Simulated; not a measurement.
Inputs raised by 10 %, one at a time: low-temperature mobility of a two-dimensional electron gas with static screening. Computed by a small Python program. Command: `OMP_NUM_THREADS=1 python calculate.py 3009732 3009733 out.jsonl twodeg sens`. One thread of a shared host (Intel(R) Xeon(R) Processor @ 2.30GHz), about 0.08 s of CPU time with the checks.

One subband is filled, the gas is degenerate and scatters at the Fermi circle; one permittivity serves on both sides of the interface. All formulas are in SI units, masses times m_0. Piezoelectric and polar phonons are left out, and n_s is taken as set by a gate, independent of N_i.

Inputs (values chosen for the exercise, modelled on a GaN heterojunction):

| quantity | value | unit |
|---|---|---|
| in-plane mass m | 0.207 | m_0 |
| mass across the layer m_z | 0.202 | m_0 |
| permittivity eps | 9.75 | - |
| valley degeneracy g_v | 1 | - |
| sheet density n_s | 1.7e+12 | 1/cm^2 |
| depletion charge N_d | 6.2e+10 | 1/cm^2 |
| roughness height Delta | 0.57 | nm |
| correlation length Lambda | 2.9 | nm |
| remote charge density N_i | 2.9e+10 | 1/cm^2 |
| distance d of the charges from the interface | 12 | nm |
| density rho | 6150 | kg/m^3 |
| sound velocity v_l | 8130 | m/s |
| deformation potential D_A | 9.8 | eV |
| temperature T | 4.2 | K |

Wave function: Fang-Howard. Roughness spectrum: exponential.

Constants: m_0 = 9.1093837015e-31 kg; e = 1.602176634e-19 C; eps_0 = 8.8541878128e-12 F/m; hbar = 1.054571817e-34 J s; k_B = 1.380649e-23 J/K.

Method:
- k_F = sqrt(2 pi n_s/g_v); E_F = hbar^2 k_F^2/(2 m); q_TF = g_v m e^2/(2 pi eps eps_0 hbar^2); Fang-Howard parameter b = [12 m_z e^2 (N_d + 11 n_s/32)/(eps eps_0 hbar^2)]^(1/3), mean depth 3/b; effective field F = e (N_d + n_s/2)/(eps eps_0).
- Form factors with u = q/b: screening G(q) = [1 + 9u/8 + 3u^2/8]/(1 + u)^3, remote charge P(q) = exp(-q d)/(1 + u)^3. Dielectric function eps(q) = 1 + q_TF G(q)/q, with q = 2 k_F sin(theta/2).
- Roughness: <|U|^2> = (e F)^2 S(q), S = pi Delta^2 Lambda^2/(1 + q^2 Lambda^2/2)^(3/2).
- 1/tau_t = (m/(pi hbar^3)) int_0^pi (1 - cos theta) <|U|^2>/eps(q)^2 dtheta; the quantum rate 1/tau_q drops the factor (1 - cos theta); 200 Gauss-Legendre points in s with theta = pi s^2, s from 0 to 1; mu = e tau_t/m.
- Remote charges: <|U|^2> = N_i [e^2 P(q)/(2 eps eps_0 q)]^2.
- Unscreened deformation potential in equipartition: 1/tau = m D_A^2 k_B T I/(rho v_l^2 hbar^3), I = int |psi|^4 dz = 3 b/16 for the Fang-Howard function (used for both wave-function options); mu = e tau/m. Bloch-Grueneisen temperature T_BG = 2 hbar v_l k_F/k_B.
- At the Fermi circle the rates add, so 1/mu is the sum; sheet resistance 1/(n_s e mu); mean free path hbar k_F mu/e; the quantum time adds the rates 1/tau_q, with the isotropic acoustic rate e/(m mu).

Runs:

| input moved | from | to | roughness mobility (cm^2/(V s)) | remote-charge mobility (cm^2/(V s)) | Dingle ratio tau_t/tau_q | sheet resistance (ohm) |
|---|---|---|---|---|---|---|
| base run | - | - | 7396.5 | 1.5481e+07 | 0.88021 | 499.94 |
| permittivity eps | 9.75 | 10.725 | 8252.2 | 1.6090e+07 | 0.89615 | 448.36 |
| depletion charge N_d (1/cm^2) | 6.2e+10 | 6.82e+10 | 7307.9 | 1.5463e+07 | 0.87962 | 505.97 |
| roughness height Delta (nm) | 0.57 | 0.627 | 6112.8 | 1.5481e+07 | 0.87227 | 604.18 |
| correlation length Lambda (nm) | 2.9 | 3.19 | 7208.6 | 1.5481e+07 | 0.89847 | 512.88 |
| remote charge density N_i (1/cm^2) | 2.9e+10 | 3.19e+10 | 7396.5 | 1.4073e+07 | 0.88469 | 499.96 |
| temperature T (K) | 4.2 | 4.62 | 7396.5 | 1.5481e+07 | 0.88029 | 500.27 |
| mass across the layer m_z (m_0) | 0.202 | 0.2222 | 7508.3 | 1.5308e+07 | 0.88050 | 492.66 |

Exponents ln(y'/y) / ln(x'/x):

| input | roughness mobility | remote-charge mobility | Dingle ratio tau_t/tau_q | sheet resistance |
|---|---|---|---|---|
| permittivity eps | 1.149 | 0.405 | 0.188 | -1.143 |
| depletion charge N_d | -0.126 | -0.012 | -0.007 | 0.126 |
| roughness height Delta | -2.000 | 0.000 | -0.095 | 1.987 |
| correlation length Lambda | -0.270 | 0.000 | 0.216 | 0.268 |
| remote charge density N_i | 0.000 | -1.000 | 0.053 | 0.000 |
| temperature T | 0.000 | 0.000 | 0.001 | 0.007 |
| mass across the layer m_z | 0.157 | -0.118 | 0.003 | -0.154 |

To which inputs is each result most sensitive?

Among the inputs moved here: roughness mobility answers most in size to roughness height Delta (exponent -2.000), next to permittivity eps (+1.149); its exponent is below 0.0005 for remote charge density N_i, temperature T. Its exponent -2.000 in roughness height Delta: the matrix element is e F Delta. Remote-charge mobility answers most in size to remote charge density N_i (exponent -1.000), next to permittivity eps (+0.405); its exponent is below 0.0005 for roughness height Delta, correlation length Lambda, temperature T. Its exponent -1.000 in remote charge density N_i: each charge scatters on its own. Dingle ratio tau_t/tau_q answers most in size to correlation length Lambda (exponent +0.216), next to permittivity eps (+0.188). Sheet resistance answers most in size to roughness height Delta (exponent +1.987), next to permittivity eps (-1.143); its exponent is below 0.0005 for remote charge density N_i.

Caution (all rows): T is below the Bloch-Grueneisen temperature T_BG, so equipartition fails: the acoustic mobility is only a lower bound and the acoustic share of 1/mu is overstated.

Extremes, crossings and ranges named in words are read from the listed rows.
